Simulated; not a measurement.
Changing the temperature T: silicon, its oxide and volatile SiO: active and passive oxidation, oxide removal in vacuum and hydrogen. Computed by a small Python program. Command: `OMP_NUM_THREADS=1 python calculate.py 3019658 3019659 out.jsonl sioeq sweep`. One thread of a shared host (Intel(R) Xeon(R) Processor @ 2.30GHz), about 0.01 s of CPU time with the checks.

Ideal gases, pure solids, standard pressure 1e5 Pa; N_Si = 49.9 atoms/nm^3, N_ox = 22.1 SiO2/nm^3, masses SiO 44.085 u and O2 31.998 u.

Inputs (values chosen for the exercise, modelled on the Si-O-H system):

| quantity | value | unit |
|---|---|---|
| dH of Si + SiO2 -> 2 SiO(g) | 695.7 | kJ/mol |
| dS of Si + SiO2 -> 2 SiO(g) | 330 | J/(mol K) |
| total pressure p | 1 | Pa |
| oxidant fraction y | 3200 | ppm |
| sticking coefficient s | 0.025 | - |
| oxide thickness d | 2.6 | nm |
| evaporation coefficient alpha of SiO | 0.0064 | - |

Ambient: O2 at low pressure (molecular flow).

Constants: R = 8.314462618 J/(mol K); u = 1.6605390666e-27 kg; k_B = 1.380649e-23 J/K.

Method:
- At the Si/SiO2 contact p_eq(SiO) = 1e5 Pa x exp[-(dH - T dS)/(2 R T)]. Free evaporation: flux = alpha p_eq/sqrt(2 pi M k_B T); two SiO remove one SiO2, so the oxide thins at flux/(2 N_ox).
- Molecular flow: each O2 that sticks makes two SiO. The surface stays bare (active) while 2 s p_ox/sqrt(M_O2) < alpha p_eq/sqrt(M_SiO), so p_c = alpha p_eq sqrt(M_O2/M_SiO)/(2 s). Etch rate when active = 2 s x flux of O2/N_Si.
- p_ox = y p.
- The net loss of SiO is the evaporation flux alpha p_eq/sqrt(2 pi M k_B T) times (1 - p_ox/p_c); time = 2 N_ox d/flux; none if the net flux is not positive (shown as 0).

One run for each value:

| temperature T (K) | critical pressure p_c (Pa) | time to remove the oxide in vacuum (s) | etch rate at min(p_ox, p_c) (nm/min) | p_ox/p_c | bake time (s) |
|---|---|---|---|---|---|
| 1000 | 3.0670e-06 | 5.0879e+04 | 2.7159e-03 | 1.0434e+03 | 0 |
| 1060 | 3.2747e-05 | 4.9060e+03 | 2.8166e-02 | 9.7719e+01 | 0 |
| 1120 | 2.7129e-04 | 6.0872e+02 | 2.2700e-01 | 1.1795e+01 | 0 |
| 1180 | 1.8127e-03 | 9.3511e+01 | 1.4777e+00 | 1.7653e+00 | 0 |
| 1240 | 1.0078e-02 | 1.7241e+01 | 2.5447e+00 | 3.1752e-01 | 2.5263e+01 |
| 1310 | 6.1144e-02 | 2.9210e+00 | 2.4758e+00 | 5.2336e-02 | 3.0823e+00 |
| 1370 | 2.4762e-01 | 7.3759e-01 | 2.4210e+00 | 1.2923e-02 | 7.4724e-01 |
| 1430 | 8.9177e-01 | 2.0925e-01 | 2.3697e+00 | 3.5884e-03 | 2.1000e-01 |
| 1490 | 2.8967e+00 | 6.5756e-02 | 2.3215e+00 | 1.1047e-03 | 6.5829e-02 |
| 1550 | 8.5889e+00 | 2.2619e-02 | 2.2761e+00 | 3.7257e-04 | 2.2627e-02 |

Over the rows, critical pressure p_c (Pa) rises from 3.07e-6 to 8.59 (exponent d ln y / d ln x 41 between the first rows and 28 between the last); time to remove the oxide in vacuum (s) falls from 50900 to 0.0226 (exponent d ln y / d ln x -40 between the first rows and -27 between the last). p_c follows p_eq(SiO) with half the reaction enthalpy. A bake time of 0 marks rows where oxide already present stays; the etch rate rises with p_c while p_ox/p_c > 1 and is set by the supply below that.

Caution (all rows): real oxides go by voids that nucleate and spread, which takes longer than uniform thinning. Caution (rows 1180): near the boundary oxide covers the surface in patches, and roughening and pitting are worst. Caution (rows 1490, 1550): above about 1 Pa the flow is no longer molecular.
